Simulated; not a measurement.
Low-temperature mobility of a two-dimensional electron gas with static screening. Changing the sheet density n_s. Computed by a small Python program. Command: `OMP_NUM_THREADS=1 python calculate.py 3003785 3003786 out.jsonl twodeg sweep`. One thread of a shared host (Intel(R) Xeon(R) Processor @ 2.30GHz), about 0.04 s of CPU time with the checks.

One subband is filled, the gas is degenerate and scatters at the Fermi circle; one permittivity serves on both sides of the interface. All formulas are in SI units, masses times m_0. Piezoelectric and polar phonons are left out, and n_s is taken as set by a gate, independent of N_i.

Inputs (values chosen for the exercise, modelled on a GaN heterojunction):
```
quantity                                        value    unit
in-plane mass m                                 0.193     m_0
mass across the layer m_z                         0.2     m_0
permittivity eps                                 9.88       -
valley degeneracy g_v                               1       -
depletion charge N_d                          3.7e+10  1/cm^2
roughness height Delta                            0.5      nm
correlation length Lambda                         3.2      nm
remote charge density N_i                       9e+11  1/cm^2
distance d of the charges from the interface      8.3      nm
density rho                                      6150  kg/m^3
sound velocity v_l                               7970     m/s
deformation potential D_A                         8.6      eV
temperature T                                      20       K
```

Wave function: ideal sheet. Roughness spectrum: Gaussian.

Constants: m_0 = 9.1093837015e-31 kg; e = 1.602176634e-19 C; eps_0 = 8.8541878128e-12 F/m; hbar = 1.054571817e-34 J s; k_B = 1.380649e-23 J/K.

Method:
- k_F = sqrt(2 pi n_s/g_v); E_F = hbar^2 k_F^2/(2 m); q_TF = g_v m e^2/(2 pi eps eps_0 hbar^2); Fang-Howard parameter b = [12 m_z e^2 (N_d + 11 n_s/32)/(eps eps_0 hbar^2)]^(1/3), mean depth 3/b; effective field F = e (N_d + n_s/2)/(eps eps_0).
- Form factors of a sheet of zero thickness: G(q) = 1, P(q) = exp(-q d). Dielectric function eps(q) = 1 + q_TF G(q)/q, with q = 2 k_F sin(theta/2).
- Roughness: <|U|^2> = (e F)^2 S(q), S = pi Delta^2 Lambda^2 exp(-q^2 Lambda^2/4).
- 1/tau_t = (m/(pi hbar^3)) int_0^pi (1 - cos theta) <|U|^2>/eps(q)^2 dtheta; the quantum rate 1/tau_q drops the factor (1 - cos theta); 200 Gauss-Legendre points in s with theta = pi s^2, s from 0 to 1; mu = e tau_t/m.
- Remote charges: <|U|^2> = N_i [e^2 P(q)/(2 eps eps_0 q)]^2.
- Unscreened deformation potential in equipartition: 1/tau = m D_A^2 k_B T I/(rho v_l^2 hbar^3), I = int |psi|^4 dz = 3 b/16 for the Fang-Howard function (used for both wave-function options); mu = e tau/m. Bloch-Grueneisen temperature T_BG = 2 hbar v_l k_F/k_B.
- At the Fermi circle the rates add, so 1/mu is the sum; sheet resistance 1/(n_s e mu); mean free path hbar k_F mu/e; the quantum time adds the rates 1/tau_q, with the isotropic acoustic rate e/(m mu).

One run for each value; columns: (1) sheet density n_s (1/cm^2); (2) mobility mu (cm^2/(V s)); (3) roughness mobility (cm^2/(V s)); (4) remote-charge mobility (cm^2/(V s)); (5) acoustic mobility (cm^2/(V s)); (6) Dingle ratio tau_t/tau_q:
```
(1)         (2)         (3)         (4)         (5)     (6)
2.80e+11   6876  5.8699e+05  7.0433e+03  5.6824e+05  5.3197
5.10e+11  15511  1.5691e+05  1.7844e+04  4.8651e+05  8.7629
9.40e+11  21482  4.3070e+04  4.7888e+04  4.0794e+05  9.1436
1.70e+12  12364  1.4333e+04  1.2236e+05  3.4012e+05  4.4544
3.20e+12   5766  5.9966e+03  3.2412e+05  2.7808e+05  2.2434
5.90e+12   3816  3.8992e+03  8.2061e+05  2.2791e+05  2.1049
1.10e+13   3317  3.3826e+03  2.1011e+06  1.8569e+05  3.2919
2.00e+13   2777  2.8299e+03  5.1661e+06  1.5236e+05  5.8490
```

Describe and explain the trends.

Over the rows, mobility mu (cm^2/(V s)) goes from 6880 through a maximum among these rows, 21500 at 9.40e11, to 2780; roughness mobility (cm^2/(V s)) falls from 587000 to 2830 (exponent d ln y / d ln x -2.2 between the first rows and -0.30 between the last); remote-charge mobility (cm^2/(V s)) rises from 7040 to 5.17e6 (exponent d ln y / d ln x about 1.5 throughout). At the low end the exponent of remote-charge mobility is 1.55, close to 1.5: the k_F^3 law of remote charges. The lowest separate mobility is remote charges from 2.80e11 to 5.10e11, roughness from 9.40e11 to 2.00e13 per cm^2: faster electrons are deflected less by charges, while the field that presses them against the interface grows with n_s. Left out: 1.50e11 (the gas is not degenerate).

Caution (rows 2.80e11, 5.10e11): k_B T exceeds a quarter of E_F, so scattering at the Fermi circle alone and zero-temperature screening are rough. Caution (rows 2.80e11): T is not well above T_BG, where phonon scattering freezes out faster than equipartition says; the acoustic mobility is a lower bound. Caution (rows 5.10e11, 9.40e11, 1.70e12, 3.20e12, 5.90e12, 1.10e13, 2.00e13): T is below the Bloch-Grueneisen temperature T_BG, so equipartition fails: the acoustic mobility is only a lower bound and the acoustic share of 1/mu is overstated. Caution (rows 2.00e13): E_F exceeds 1.1 (hbar^2 e^2 F^2/2 m_z)^(1/3), of the order of the first subband spacing (1.75 times that in a triangular well, less with self-consistent band bending), so a second subband may fill.

Extremes, crossings and ranges named in words are read from the listed rows.
